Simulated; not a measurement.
# Interface traps by the conductance method, a continuum of levels, step by step

A small program, about 0.01 s, one thread, Intel Xeon 2.30GHz (shared host): `OMP_NUM_THREADS=1 python calculate.py 2030040 2030041 out.jsonl` Printed values are rounded.

MOS capacitor on an n-type substrate; psi is the band bending, negative in depletion; only majority carriers are counted. The traps exchange electrons with the conduction band; their admittance lies in parallel with Cd, and that pair in series with Cox and Rs. w = 2 pi f.

Values chosen for this exercise; band and dielectric values close to those of silicon: temperature T = 300 K; relative permittivity eps_r = 11.7; donor density Nd = 1.4e16 cm^-3; equivalent oxide thickness EOT = 2.2 nm; band bending psi ps = -0.172 V; capture cross-section for electrons sn = 1.9e-15 cm^2; thermal velocity vth = 2.4e7 cm/s; interface trap density Dit = 3.1e12 cm^-2 eV^-1; series resistance times area Rs = 0.025 ohm cm^2; signal frequency f = 97000 Hz.

Constants: q = 1.602176634e-19 C, kB = 1.380649e-23 J/K, Vt = kB T/q, eps0 = 8.8541878128e-14 F/cm where lengths are in cm. Results are converted to the units shown.

## Capacitances and time constant

Cox = 3.9 eps0/EOT, LD = sqrt(eps0 eps_r Vt/(q Nd)), u = psi/Vt, Cd = (eps0 eps_r/(sqrt(2) LD)) |exp(u) - 1|/sqrt(exp(u) - u - 1); ns = Nd exp(u); tau = 1/(sn vth ns), Cit = q Dit (Dit per eV).

Cox = 1569.61 nF/cm^2
Cd = 89.0359 nF/cm^2
ns = 1.80574e13 cm^-3
tau = 1.21445e-6 s
Cit = 496.675 nF/cm^2

## Parallel conductance and capacitance

With x = w tau: Gp/w = Cit ln(1 + x^2)/(2 x), Cp = Cd + Cit arctan(x)/x.

x = 0.740170
Gp/w = 146.575 nF/cm^2
Cp = 516.602 nF/cm^2

The peak of Gp/w lies at x = 1.98 with the height 0.402 Cit; this frequency gives 0.295 Cit.

## What the bridge reads

Z = Rs + 1/(i w Cox) + 1/(Gp + i w Cp); the bridge reads 1/Z = Gm + i w Cm.

Cm = 393.473 nF/cm^2
Gm/w = 84.8219 nF/cm^2

## Extraction from the readings

Ignoring Rs: Gp/w = w Cox^2 Gm/[Gm^2 + w^2 (Cox - Cm)^2].

extracted Gp/w = 150.288 nF/cm^2

The uncorrected series resistance makes this 2.5 % above the true Gp/w.
